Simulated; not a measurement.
# Which input was changed?

Model: crystal pulling from the melt: segregation, interface stability, heat balance and point-defect regime. Computed by a small Python program. Command: `OMP_NUM_THREADS=1 python calculate.py 3026773 3026774 out.jsonl pull which`. One thread of a shared host (Intel(R) Xeon(R) Processor @ 2.30GHz), about 0.1 s of CPU time with the checks.

A dilute solute; steady pulling with a flat interface unless it is found unstable.

Inputs (values chosen for the exercise, modelled on antimony in silicon):

| quantity | value | unit |
|---|---|---|
| equilibrium coefficient k0 | 0.024 | - |
| initial melt concentration C0 | 1.4e+20 | 1/cm^3 |
| diffusivity in the melt D | 0.00023 | cm^2/s |
| kinematic viscosity nu | 0.0029 | cm^2/s |
| crystal rotation | 2 | rpm |
| pull rate V | 0.27 | mm/min |
| gradient in the melt G_L | 16 | K/cm |
| solid conductivity k_S | 23.3 | W/(m K) |
| melt conductivity k_L | 63.4 | W/(m K) |
| latent heat per volume L | 4240 | J/cm^3 |
| melting point T_m | 1685 | K |
| interface energy gamma | 0.41 | J/m^2 |
| frozen fraction g | 0.65 | - |
| critical ratio xi_c | 0.15 | mm^2/(min K) |

Loss from the melt surface: none.

Constants: k_B = 1.380649e-23 J/K.

Method:
- delta = 1.61 D^(1/3) nu^(1/6) omega^(-1/2), omega = 2 pi rpm/60; k_eff = k0/[k0 + (1 - k0) exp(-V delta/D)] (Burton, Prim and Slichter); the melt at the interface is enriched by k_eff/k0.
- Axial profile: C_s = k_eff C0 (1 - g)^(k_eff - 1); bulk melt C_L = C_s/k_eff. Usable fraction: the g at which C_s has changed by 30 % from its first value (0.99 at most).
- k_S G_S = k_L G_L + L V; the largest rate for this G_S, with G_L = 0, is k_S G_S/L. Voronkov: the crystal grows vacancy-rich if V/G_S > xi_c and interstitial-rich if below; at fixed G_L the neutral rate solves V = xi_c G_S(V).
- Liquidus slope per concentration (van 't Hoff): |m| = k_B T_m^2 (1 - k0)/L. Solute gradient at the interface: G_C = (V/D) C_s (1 - k0)/k0. Constitutional supercooling sets in when |m| G_C > G_L. Critical C_s from the equality.
- Mullins-Sekerka for a thick solute layer: a ripple of wave number w grows if S(w) = -Gam w^2 - G* + |m| G_C (w* - V/D)/(w* - (1 - k0) V/D) > 0, Gam = gamma T_m/L, G* = (k_S G_S + k_L G_L)/(k_S + k_L), w* = V/(2D) + sqrt((V/(2D))^2 + w^2).
- The critical C_s is that at which the maximum of S over w is zero.

Question. One of these inputs alone was changed, within the range given: equilibrium coefficient k0 (0.012 to 0.048); initial melt concentration C0 (7e+19 to 2.8e+20); pull rate V (0.135 to 0.54); frozen fraction g (0.325 to 0.97). Which one, and to what value?

Results:

| run | critical C_s, Mullins-Sekerka (1/cm^3) | critical C_s (1/cm^3) | C_s (1/cm^3) |
|---|---|---|---|
| before | 3.573564e+19 | 2.228587e+19 | 1.088580e+19 |
| after | 4.910757e+19 | 3.061057e+19 | 1.452512e+19 |

Answer.

Each candidate set to reproduce critical C_s, Mullins-Sekerka, and what it then gives:

| candidate | range searched | value needed | critical C_s (1/cm^3) | C_s (1/cm^3) |
|---|---|---|---|---|
| equilibrium coefficient k0 | 0.012 to 0.048 | 0.03240 | 3.0611e+19 | 1.4525e+19 |
| initial melt concentration C0 (1/cm^3) | 7e+19 to 2.8e+20 | no effect | - | - |
| pull rate V (mm/min) | 0.135 to 0.54 | 0.1915 | 3.1424e+19 | 1.0420e+19 |
| frozen fraction g | 0.325 to 0.97 | no effect | - | - |

Only equilibrium coefficient k0 fits every result: it went from 0.024 to 0.0324. The next best candidate, pull rate V, misses one result by 28 %.

Caution: the onset wavelength exceeds the stirred boundary layer, so flow cuts off the solute field assumed in this theory.
